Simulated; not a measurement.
# Worked calculation: p-channel MOS with a buried SiGe layer: buried and surface channels

A small program, about 0.02 s, one thread, Intel Xeon 2.30GHz (shared host): `OMP_NUM_THREADS=1 python calculate.py 2042138 2042139 out.jsonl` Printed values are rounded.

Gate, insulator, undoped silicon cap (tc), undoped SiGe layer (tw), n-type body with full ionisation. One permittivity for all semiconductor layers. u is the upward band bending at the top of the SiGe layer, where the buried holes p2 sit as a sheet; the surface holes p1 sit at the insulator. Each sheet is one two-dimensional band: p = D Vt ln(1 + exp(eta)), D = m m0 q/(pi hbar^2). E0 = Eg - Vt ln(Nc/Nd) is the height of the Fermi level above the valence edge in the neutral body. Cox = eps0 eox/tox.

Values chosen for this exercise; band and dielectric values close to those of silicon: temperature T = 300 K; band gap Eg = 1.12 eV; relative permittivity eps_r = 11.9; conduction-band density of states at T Nc = 2.77e19 cm^-3; relative permittivity of the gate insulator (close to zirconium oxide) eox = 25.4; insulator thickness tox = 7.5 nm; donor density of the body below the channel Nd = 7.2e17 cm^-3; flat-band voltage Vfb = 0.4 V; germanium fraction of the buried layer x = 0.44; valence-band offset per unit of x kv = 0.76 eV; silicon cap thickness tc = 4.6 nm; thickness of the SiGe layer tw = 5 nm; density-of-states mass of holes at the surface m1 = 0.6 m0; density-of-states mass of holes in the SiGe m2 = 0.21 m0; hole mobility at the surface u1 = 74 cm^2/(V s); hole mobility in the SiGe u2 = 120 cm^2/(V s); quantisation energy, taken equal in both channels Eq = 0.05 eV; gate voltage Vg = -0.69 V.

Constants: q = 1.602176634e-19 C, kB = 1.380649e-23 J/K, hbar = 1.054571817e-34 J s, m0 = 9.1093837015e-31 kg, Vt = kB T/q, eps0 = 8.8541878128e-14 F/cm where lengths are in cm. Results are converted to the units shown.

Range of the model: Fixed quantisation energies and sheet charges are rough: real levels rise with the field, and thin caps let the two channels merge.

## Starting value

u = 0.7 V.

u at the start = 0.7 V

## Iteration 1: new u

Depletion below the SiGe: u - Vt = q Nd W^2/(2 eps0 eps_r) + q Nd W tw/(eps0 eps_r); N_dep = Nd W; eta2 = (u + kv x - Eq - E0)/Vt; us = u + q (N_dep + p2) tc/(eps0 eps_r); eta1 = (us - Eq - E0)/Vt; Vg = Vfb - us - q (N_dep + p1 + p2)/Cox. Newton step u(new) = u - (Vg(u) - Vg)/s, s = dVg/du by central differences over 1e-6 V.

W = 30.44729 nm
N_dep = 2.192205e12 cm^-2
p2 = 4.188476e11 cm^-2
us = 0.8826367 V
p1 = 3.707448e9 cm^-2
Vg(u) = -0.6223446 V
s = -3.070683
u after iteration 1 = 0.7220327 V

## Iteration 2: new u

As before.

W = 31.01054 nm
N_dep = 2.232759e12 cm^-2
p2 = 8.824309e11 cm^-2
us = 0.9399326 V
p1 = 3.393044e10 cm^-2
Vg(u) = -0.7081916 V
s = -4.931263
u after iteration 2 = 0.7183436 V

## Iteration 3: new u

As before.

W = 30.91685 nm
N_dep = 2.226013e12 cm^-2
p2 = 7.830729e11 cm^-2
us = 0.9288218 V
p1 = 2.209704e10 cm^-2
Vg(u) = -0.6907794 V
s = -4.519270
u after iteration 3 = 0.7181712 V

## Course of the iteration

Stop when the step is below 1e-10 V, or after 40 iterations.

Course of the iteration:
```
iteration  u before the step (V)   step (V)
1                            0.7     0.0220
2                      0.7220327   -3.69e-3
3                      0.7183436   -1.72e-4
4                      0.7181712   -3.42e-7
5                      0.7181708  -1.33e-12
```

Converged in 5 iterations.

## Hole sheets and mean mobility

converged u = 0.7181708 V

Depletion below the SiGe: u - Vt = q Nd W^2/(2 eps0 eps_r) + q Nd W tw/(eps0 eps_r); N_dep = Nd W; eta2 = (u + kv x - Eq - E0)/Vt; us = u + q (N_dep + p2) tc/(eps0 eps_r); eta1 = (us - Eq - E0)/Vt; Vg = Vfb - us - q (N_dep + p1 + p2)/Cox. Share p2/(p1 + p2); mean mobility (u1 p1 + u2 p2)/(p1 + p2); field in the cap q (N_dep + p2)/(eps0 eps_r).

p2 = 7.786570e11 cm^-2
p1 = 2.167127e10 cm^-2
share in the SiGe = 97.29220 %
mean mobility = 118.7544 cm^2/(V s)
field in the cap = 0.4568417 MV/cm
drop across the cap = 0.2101472 V

The drop across the cap is 0.628 of the offset kv x = 0.334 eV, so the surface is the shallower well for holes.
